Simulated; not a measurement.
Worked calculation: diffusion-limited precipitation (Ham) of oxygen in silicon, with curvature and internal gettering. Computed by a small Python program that keeps every step. Command: `OMP_NUM_THREADS=1 python calculate.py 3026501 3026502 out.jsonl oxyprecip walk`. One thread of a shared host (Intel(R) Xeon(R) Processor @ 2.30GHz), about 0.02 s of CPU time with the checks. Intermediate numbers are printed to about 7 digits and carried at full precision; extremes and crossings named in words are read from the listed rows.

N equal spheres grow from a supersaturated solution; each draws the steady flux of an isolated sphere, and the matrix concentration C falls as they grow.

Inputs (values chosen for the exercise, modelled on interstitial oxygen and iron in Czochralski silicon):

| quantity | value | unit |
|---|---|---|
| oxygen concentration C0 | 5.7e+17 | 1/cm^3 |
| solubility prefactor | 7.9e+22 | 1/cm^3 |
| solubility energy | 1.52 | eV |
| diffusion prefactor | 0.12 | cm^2/s |
| diffusion energy | 2.52 | eV |
| oxygen density in the precipitate C_p | 4.6e+22 | 1/cm^3 |
| interface energy gamma | 0.41 | J/m^2 |
| precipitate density N | 7.4e+09 | 1/cm^3 |
| starting radius r0 | 5.9 | nm |
| temperature T | 1125 | C |
| time t | 36 | h |
| metal diffusion prefactor | 0.00095 | cm^2/s |
| metal diffusion energy | 0.671 | eV |
| gettering temperature T_g | 400 | C |

Constants: k_B = 8.617333262e-05 eV/K; k_B = 1.380649e-23 J/K.

## Solubility, diffusivity and critical radius

C* and D are prefactor x exp(-energy/(k_B T)); S = C0/C*; capillary length l = 2 gamma/(C_p k_B T); critical radius r_c = l/ln S (strain ignored). Temperatures in kelvin are T(C) + 273.15.

solubility C* = 2.621971e+17 1/cm^3

diffusivity D = 9.898678e-11 cm^2/s

supersaturation S = 2.173937

capillary length l = 0.9234619 nm

critical radius r_c = 1.189201 nm

r0 is 4.96 times r_c, so the particles grow.

## Ham scales

Final radius without curvature: r_f = (r0^3 + 3 (C0 - C*)/(4 pi N C_p))^(1/3); time constant tau = 1/(4 pi N D r_f). Early law: r^2 = r0^2 + 2 D t (C0 - C*)/C_p.

final radius r_f = 60.00709 nm

time constant tau = 5.028937 h

radius from the early law = 131.1606 nm

The early law passes the final radius, so it has ceased to apply at this time.

## Growth for the time t

dr/dt = D (C - C* exp(l/r))/(C_p r), C = C0 - (4 pi/3) N C_p (r^3 - r0^3), integrated adaptively (tolerance 1e-10); oxygen precipitated = C0 - C, its share of the excess = (C0 - C)/(C0 - C*).

radius r = 59.70595 nm

oxygen precipitated = 3.031878e+17 1/cm^3

share of the excess precipitated = 0.9850062

t/tau = 7.16: the excess is nearly exhausted.

## Full kinetics against the limiting laws

Share precipitated = (4 pi/3) N C_p (r^3 - r0^3)/(C0 - C*). Early law as above; Avrami form 1 - exp(-(2t/(3 tau))^(3/2)), which has the early slope for r0 = 0; late law 1 - share proportional to exp(-t/tau). Early-law shares above 1 are formal, as that law ignores depletion.

Course of precipitation:

| t/tau | t (h) | r (nm) | share, full | share, early law | share, Avrami |
|---|---|---|---|---|---|
| 0.03 | 0.15087 | 9.95161 | 0.0036141 | 4.158469e-03 | 2.824431e-03 |
| 0.10 | 0.50289 | 15.95690 | 0.0178700 | 2.013234e-02 | 1.706596e-02 |
| 0.20 | 1.00579 | 21.83077 | 0.0472448 | 5.310433e-02 | 4.752027e-02 |
| 0.40 | 2.01157 | 30.01706 | 0.1243367 | 1.442485e-01 | 1.286452e-01 |
| 0.70 | 3.52026 | 38.29371 | 0.2591769 | 3.276529e-01 | 2.729747e-01 |
| 1.00 | 5.02894 | 44.00663 | 0.3938329 | 5.550092e-01 | 4.197702e-01 |
| 1.50 | 7.54341 | 50.23022 | 0.5861330 | 1.013116e+00 | 6.321206e-01 |
| 2.00 | 10.05787 | 53.96018 | 0.7268713 | 1.554700e+00 | 7.855333e-01 |
| 3.00 | 15.08681 | 57.59691 | 0.8841700 | 2.846673e+00 | 9.408943e-01 |
| 4.00 | 20.11575 | 58.94497 | 0.9477851 | 4.375339e+00 | 9.871530e-01 |

The share grows as t^1.40 between the second and third rows (3/2 for negligible r0). The early law is within 10 % in 0 of the 10 rows. Between the last rows 1 - share decays at a rate 0.80/tau (1/tau in the late limit without curvature). The Avrami form gives 0.632 against 0.586 at 1.5 tau and 0.987 against 0.948 at 4 tau; its exponent keeps growing as t^(3/2), and it leaves out the curvature that keeps some oxygen in solution.

## Gettering of a fast metal

The precipitates act as perfect sinks: tau_g = 1/(4 pi N r D_m) with r after the time t, D_m = prefactor x exp(-energy/(k_B T_g)); mean spacing N^(-1/3).

metal diffusivity D_m = 8.995849e-09 cm^2/s

gettering time tau_g = 200.2159 s

mean spacing = 5.131639 um

Caution: one size class, no nucleation, no strain and no self-interstitials: real distributions coarsen, and the sinks work only while the metal is supersaturated.

Checks made by the program: integration without curvature against Ham's closed form (relative difference 2e-10).
